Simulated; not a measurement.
# Monte Carlo simulation of one carrier in a uniform electric field, step by step

A worked calculation. Computed by a small Python program that keeps every step. Command: `OMP_NUM_THREADS=1 python calculate.py 3018764 3018765 out.jsonl mcfl walk`. One thread of a shared host (Intel(R) Xeon(R) Processor @ 2.30GHz), about 3 s of CPU time with the checks. Intermediate numbers are printed to about 6 digits and carried at full precision; extremes and crossings named in words are read from the listed rows.

The force e F acts along +z. Flights end at the constant total rate Gamma; the part of Gamma that the real rates do not fill is self-scattering, which leaves k unchanged. One valley, no impurities and no intervalley scattering.

Inputs (values chosen for the exercise, modelled on 4H-SiC):
```
quantity                                             value    unit
effective mass m                                     0.347     m_0
static permittivity eps_s                              9.7       -
high-frequency permittivity eps_inf                    6.5       -
density rho                                           3210  kg/m^3
sound velocity v_l                                   14100     m/s
acoustic deformation potential D_A                      11      eV
optical phonon energy hbar w                           120     meV
lattice temperature T                                  300       K
electric field F                                       2.1   kV/cm
energy E_max up to which Gamma must cover the rates    0.4      eV
seed of the random numbers                           64521       -
```

Crystal: polar. Band: parabolic.

starting wave vector (1/nm): -0.3  0.22  0.27

Constants: k_B = 1.380649e-23 J/K; e = 1.602176634e-19 C; hbar = 1.054571817e-34 J s; m_0 = 9.1093837015e-31 kg; hbar = 6.582119569e-16 eV s; eps_0 = 8.8541878128e-12 F/m; k_B = 8.617333262e-05 eV/K.

## Total rate Gamma

Parabolic band: E = hbar^2 k^2/(2 m), speed v = hbar k/m, states per spin, volume and energy g(E) = m k/(2 pi^2 hbar^2). Masses are multiplied by m_0 and all formulas are in SI units. Phonon occupation N_q = 1/(exp(hbar w/(k_B T)) - 1). Acoustic deformation potential (elastic, equipartition, absorption and emission together): 1/tau = 2 pi k_B T D_A^2 g(E)/(hbar rho v_l^2). Polar optical, unscreened: W = e^2 w (1/eps_inf - 1/eps_s) m (1 + 2 alpha E') ln|(k + k')/(k - k')| / (4 pi eps_0 hbar^2 k), times N_q for absorption (E' = E + hbar w) and N_q + 1 for emission (E' = E - hbar w > 0), with alpha = 0 for a parabolic band; mean cosine of the angle <cos> = (k^2 + k'^2)/(2 k k') - 1/ln|(k + k')/(k - k')|. Gamma is 1.05 times the largest total rate on the grid E = (j + 1/2) E_max/400, j = 0..399.

largest total rate = 81.8169 1e12/s

energy of the largest rate = 399.5 meV

Gamma = 85.9077 1e12/s

## Flight 1

Random numbers (0.02 to 0.98, from up to 60 sets tried for early real events), one row a flight:
```
       r1      r2      r3      r4
1  0.5407  0.3904  0.0801  0.0645
2  0.3530  0.4533  0.6218  0.7147
3  0.7918  0.3799  0.4746  0.6068
4  0.4587  0.7588  0.5526  0.8809
5  0.8006  0.2104  0.9047  0.7573
6  0.9391  0.4066  0.9529  0.6705
7  0.9697  0.2436  0.8246  0.8902
```

Flight: t = -ln(r1)/Gamma; k_z grows by e F t/hbar; E follows from the band; dz = (E_end - E_start)/(e F). Use row 1 of the random numbers.

flight time t = 7.15757 fs

k at the end of the flight (1/nm): -0.300000  0.220000  0.272284

energy at the end = 23.3362 meV

displacement dz = 0.647470 nm

## Scattering event 1

Choice: with cumulative rates in the order acoustic, absorption, emission, the process is the first whose sum exceeds r2 Gamma; if none, self-scattering. Final state: E' = E, E + hbar w or E - hbar w gives k'. Isotropic processes: cos(theta) = 1 - 2 r3 from the z axis, phi = 2 pi r4, k' (sin theta cos phi, sin theta sin phi, cos theta). Polar processes: cos(b) = [1 + xi - (1 + 2 xi)^r3]/xi, xi = 2 k k'/(k - k')^2, b from the old direction n; new direction cos b n + sin b (cos phi e1 + sin phi e2), e1 = (z x n)/|z x n|, e2 = n x e1.

cumulative rates (1e12/s): acoustic 0.79731, absorption 1.89346, emission 1.89346

r2 Gamma = 33.5384 1e12/s

Process chosen: self-scattering

k after event 1, the start of the next flight (1/nm): -0.300000  0.220000  0.272284

## Flight 2

Use row 2 of the random numbers.

flight time t = 12.1210 fs

k at the end of the flight (1/nm): -0.300000  0.220000  0.276151

energy at the end = 23.5691 meV

displacement dz = 1.10890 nm

## Scattering event 2

The formulas are those given above.

cumulative rates (1e12/s): acoustic 0.80128, absorption 1.89712, emission 1.89712

r2 Gamma = 38.9420 1e12/s

Process chosen: self-scattering

k after event 2, the start of the next flight (1/nm): -0.300000  0.220000  0.276151

## All printed flights

Drift estimate: sum dz / sum t.

Flights:
```
flight   t (fs)  E at the end (meV)  dz (nm)          process  k_x (1/nm)  k_y (1/nm)  k_z (1/nm)
1        7.1576             23.3362  0.64747  self-scattering        -0.3        0.22    0.272284
2       12.1210             23.5691  1.10890  self-scattering        -0.3        0.22    0.276151
3        2.7174             23.6218  0.25075  self-scattering        -0.3        0.22    0.277018
4        9.0720             23.7988  0.84282  self-scattering        -0.3        0.22    0.279912
5        2.5888             23.8496  0.24211  self-scattering        -0.3        0.22    0.280738
6        0.7314             23.8640  0.06853  self-scattering        -0.3        0.22    0.280971
7        0.3582             23.8710  0.03358  self-scattering        -0.3        0.22    0.281086
```

drift estimate from these flights = 91927.8 m/s

7 of the 7 flights end in self-scattering. So few flights say little about the drift velocity: the estimate is noise at this length.

## Low-field mobility from the linear Boltzmann equation

On the grid E_j = (j + 1/2) hbar w/12 up to 20 k_B T + 2 hbar w, solve (sum of rates) l(E) = v(E) + W_abs <cos> l(E + hbar w) + W_em <cos> l(E - hbar w); mu_0 = e sum g v l exp(-E/k_B T)/(3 k_B T sum g exp(-E/k_B T)).

low-field mobility mu_0 = 2252.05 cm^2/(V s)

## Long runs: velocity against field

Each row: 250 carriers from a thermal start, 1600 flights each, the first half discarded, random numbers not printed; the error is the standard error over ten groups; the mean energy is taken at the ends of flights, which sample time evenly. Fields at which more than 0.02 % of the events exceed Gamma are left out.

Monte Carlo results:
```
F (kV/cm)  drift velocity (1e5 m/s)  error (1e5 m/s)  mu_0 F (1e5 m/s)  mean energy (meV)  real events (%)
0.53                          0.155            0.016           0.11936               41.8             3.58
1.10                          0.248            0.018           0.24773               47.3             3.67
2.10                          0.418            0.014           0.47293               49.7             3.80
4.20                          0.671            0.012           0.94586               51.3             4.00
8.40                          1.000            0.013           1.89172               53.6             4.58
```

At the lowest field the drift velocity is 1.30 +/- 0.13 of the ohmic value mu_0 F, at the highest 0.53 +/- 0.01. The mean energy goes from 42 to 54 meV against the parabolic-band thermal value 3 k_B T/2 = 39 meV: the carriers heat, more of them reach the emission threshold, where they lose momentum, and the curve bends below the ohmic line. Only 4 to 5 % of the events are real; the rest is the price of a constant Gamma. Where hbar w is several k_B T, energy relaxes slowly and the low-field energies may still be drifting.

Checks made by the program: energy gained in the printed flights against e F dz (relative difference 2e-09).
